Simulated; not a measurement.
Inside a calculation. Model: Ellingham lines: oxide stability, oxygen pressures, gas ratios and reactions at interfaces. Computed by a small Python program that keeps every step. Command: `OMP_NUM_THREADS=1 python calculate.py 3017727 3017728 out.jsonl elling walk`. One thread of a shared host (Intel(R) Xeon(R) Processor @ 2.30GHz), about 0.01 s of CPU time with the checks. Intermediate numbers are printed to about 6 digits and carried at full precision; extremes and crossings named in words are read from the listed rows.

dG = dH - T dS with constant dH and dS, pure solids at unit activity unless said otherwise, pressures in bar. The gas reaction is 2 H2 + O2 -> 2 H2O. Melting, changes of phase, lower oxides and carbides, which would bend or add lines, are left out.

Inputs (values chosen for the exercise, modelled on HfO2 (oxide 1) and SiO2 (oxide 2)):
```
quantity                                      value       unit
dH of oxide 1                                 -1144  kJ/mol O2
dS of oxide 1                                  -189  J/(mol K)
dH of oxide 2                                -914.9  kJ/mol O2
dS of oxide 2                                  -171  J/(mol K)
dH of the gas reaction                         -492  kJ/mol O2
dS of the gas reaction                         -110  J/(mol K)
metal atoms per O2 in oxide 1, n                  1          -
activity of metal 1 in an alloy                0.02          -
temperature T                                  1325          K
gas ratio supplied, reducing over oxidising    3500          -
dH of 2 C + O2 -> 2 CO                         -223  kJ/mol O2
dS of 2 C + O2 -> 2 CO                          175  J/(mol K)
```

Reactions per mole of O2: Hf + O2 -> oxide 1; Si + O2 -> oxide 2. Gas buffer: H2/H2O.

Constants: R = 8.314462618 J/(mol K).

## Free energies and dissociation pressures

dG = dH - T dS; metal and oxide coexist at log10 p(O2) = dG/(R T ln 10).

dG of oxide 1 = -893.575 kJ/mol O2

dG of oxide 2 = -688.325 kJ/mol O2

log10 p(O2) of oxide 1 = -35.2262

log10 p(O2) of oxide 2 = -27.1349

Oxide 1 lies lower, so its metal takes oxygen from the other oxide. Such pressures are far below any vacuum and are set only by buffers.

## Displacement at an interface

Metal 2 + oxide 1 -> metal 1 + oxide 2 has dG_x = dG_2 - dG_1 per mole of O2 moved. With metal 1 dissolved at activity a the reaction gains n R T ln a; it is at equilibrium for log10 a* = -dG_x/(n R T ln 10). The lines cross at T_x = (dH_2 - dH_1)/(dS_2 - dS_1).

dG_x, pure metals = 205.25 kJ/mol O2

dG_x at the activity a = 162.153 kJ/mol O2

log10 a* = -8.09128

Crossing temperature T_x: none between 300 and 2500 K

Oxide 1 is stable against metal 2, which can dissolve metal 1 only up to the activity 10^-8.1. Compounds of the two metals and mixed oxides are left out and can change the verdict.

## The gas buffer

log10 p(O2) of the gas = dG_gas/(R T ln 10) - 2 log10(ratio); an oxide is in equilibrium with the ratio log10 r* = (dG_gas - dG_oxide)/(2 R T ln 10).

dG of the gas reaction = -346.25 kJ/mol O2

log10 p(O2) of the gas = -20.7379

log10 r* of oxide 1 = 10.7882

log10 r* of oxide 2 = 6.74257

The gas oxidises both metals. The window for selective oxidation is 4.05 decades of the ratio wide.

## Temperature at which the supplied gas reduces oxide 1; reduction by carbon

With r* the gas ratio in equilibrium with oxide 1 (a higher ratio reduces it), r* = ratio at T_r = (dH_gas - dH_1)/(dS_gas - dS_1 + 2 R ln ratio), given only if between 300 and 2500 K. Carbon reduces oxide 1 at 1 bar of CO above T_C = (dH_C - dH_1)/(dS_C - dS_1); log10 p(CO) at T = (dG_1 - dG_C)/(2 R T ln 10).

T_r: none between 300 and 2500 K

T_C = 2530.22 K

log10 p(CO) = -8.64713

The CO line falls with T because the reaction makes gas, while oxide lines rise, so they cross. Pumping CO down to 1e-6 bar lowers T_C to 1551 K. Caution: T_C lies far above the range where constant dH and dS hold.

## The diagram

dG = dH - T dS for each reaction; the gas line is dG_gas - 2 R T ln(ratio), that is R T ln p(O2) of the supplied gas; the ratio in equilibrium with an oxide is log10 r* = (dG_gas - dG_oxide)/(2 R T ln 10).

Lines (kJ/mol O2):
```
T (K)   oxide 1  oxide 2  supplied gas  log10 r* 1  log10 r* 2
500    -1049.50  -829.40      -504.850     31.9931     20.4965
650    -1021.15  -803.75      -508.705     24.1339     15.3989
800     -992.80  -778.10      -512.561     19.2220     12.2129
950     -964.45  -752.45      -516.416     15.8612     10.0330
1100    -936.10  -726.80      -520.271     13.4169      8.4476
1250    -907.75  -701.15      -524.126     11.5593      7.2427
1400    -879.40  -675.50      -527.981     10.0997      6.2960
1600    -841.60  -641.30      -533.121      8.5794      5.3099
```

Oxide 1 is stable in the supplied gas at all these T. Oxide 2 is stable in the supplied gas at all these T. The gap of log10 r* between the oxides goes from 11.5 to 3.3 decades: it is the difference in dG over 2 R T ln 10.

Checks made by the program: the equilibrium ratio against the equilibrium constant of the reduction (relative difference below 1e-10).
